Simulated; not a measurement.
# Competing polymorphs of an oxide film: bulk, surface, grain-boundary, dopant and field terms, step by step

A worked calculation. Computed by a small Python program that keeps every step. Command: `OMP_NUM_THREADS=1 python calculate.py 3002956 3002957 out.jsonl polymorph walk`. One thread of a shared host (Intel(R) Xeon(R) Processor @ 2.30GHz), about 0.01 s of CPU time with the checks. Intermediate numbers are printed to about 6 digits and carried at full precision; extremes and crossings named in words are read from the listed rows.

Phases: monoclinic m (reference), polar orthorhombic o, tetragonal t. Free energies per formula unit (f.u.); 1 J/m^2 x angstrom^3/nm = 6.241509 meV.

Inputs (values chosen for the exercise, of the order of those of hafnia and zirconia):
```
quantity,value,unit
energy of the polar phase o over m,80.8,meV/f.u.
energy of the tetragonal phase t over m,150,meV/f.u.
entropy of o over m,0.0069,meV/(f.u. K)
entropy of t over m,0.049,meV/(f.u. K)
surface energy of m,2.96,J/m^2
surface energy of o,2.66,J/m^2
surface energy of t,2.47,J/m^2
volume per formula unit Omega,33.1,angstrom^3
film thickness h,28,nm
grain radius R,15,nm
temperature T,900,K
dopant content x,4.7,%
shift of o per % of dopant,-5.1,meV/f.u.
shift of t per % of dopant,-15,meV/f.u.
polarisation of o,49,microcoulomb/cm^2
field E,3.5,MV/cm
width sigma of ln R,0.29,-
interlayer thickness (SiO2),0.59,nm
```

Geometry: free particles.

permittivities of m, o, t: [21, 24, 44]

## Bulk terms

Bulk term b = H - T S + (shift) x, zero for m. The undoped bulk turns from m to t at T = H_t/S_t.

b (meV/f.u.): m 0.00, o 50.62, t 35.40

bulk m-t temperature = 3061.22 K

Caution: hafnia and zirconia melt near 3000 K, so a bulk m-t temperature above that is only formal.

## Free energies of the grain

Area per volume: A = 3/R for a sphere; G = b + gamma Omega A.

area per volume A = 0.2 1/nm

G less G(m) (meV/f.u.): m 0.0000, o 38.2244, t 15.1538

G(o) - G(m) = 38.2244 meV/f.u.

G(t) - G(o) = -23.0706 meV/f.u.

The lowest phase is m, by 15.2 meV/f.u. over t, as in the bulk terms. Caution: this is an equilibrium ranking; real films often keep the phase that nucleates first on cooling from t.

## Crossing points

With G = b + gamma Omega A (b the bulk free energy per formula unit, A the area per volume), two phases i, j cross at A_ij = (b_j - b_i)/(Omega (gamma_i - gamma_j)); o has a window only if A_mo < A_ot.

A_mo = 0.816739 1/nm

A_ot = -0.387743 1/nm

A_mt = 0.349695 1/nm

o has no window: the sequence goes from m to t at A = 0.350 1/nm.

## Phase shares in a spread of grain sizes

Grain radii are log-normal by volume with median R and width sigma; the share with A above A* is that with radius below R*, R* = 3/A* (all if A* <= 0), share = (1/2) erfc[-ln(R*/R)/(sqrt 2 sigma)]. Effective permittivity of a layer of thickness h built of such grains, taken in parallel: sum of share x eps; EOT = interlayer + 3.9 h/eps.

volume shares: m 0.972992, o 0.000000, t 0.027008

share of o = 0

effective permittivity = 21.6212

equivalent oxide thickness = 5.64060 nm

One phase holds nearly all the volume.

## A field

The polar phase gains -P E Omega (1 microcoulomb/cm^2 x MV/cm x angstrom^3 = 0.006241509 meV); the dielectric term -(1/2) eps_0 (eps - 1) E^2 Omega is left out. Where t lies below o, o is reached at E_up = [G(o) - G(t)]/(P Omega), else 0.

gain P E Omega = 35.4309 meV/f.u.

G(t) - G(o) in the field = 12.3603 meV/f.u.

crossing field E_up = 2.27900 MV/cm

The field switches t to o, which returns to t when it is removed: antiferroelectric-like double loops. m lies lower than both at zero field, so this holds only while m is avoided.

## Dopant series

Bulk term b = H - T S + (shift) x, zero for m.

Against dopant content:
```
x (%),A_mo (1/nm),A_ot (1/nm),share m,share o,share t
0.0,1.20349,0.79765,1.000000,0,0.00000
1.0,1.12120,0.54544,1.000000,0,0.00000
2.0,1.03891,0.29323,0.999997,0,0.00000
3.0,0.95663,0.04102,0.999927,0,0.00007
4.0,0.87434,-0.21119,0.997617,0,0.00238
5.0,0.79205,-0.46341,0.927565,0,0.07244
6.5,0.66862,-0.84172,0.001208,0,0.99879
8.0,0.54519,-1.22004,0.000000,0,1.00000
10.0,0.38062,-1.72446,0.000000,0,1.00000
```

The dopant lowers t by 15 and o by 5.1 meV per %, so A_ot falls faster than A_mo. The share of o stays under 2 % at every content listed. t holds the majority from x = 6.5 % on.

Checks made by the program: equal free energies at A_mt (relative difference below 1e-10).
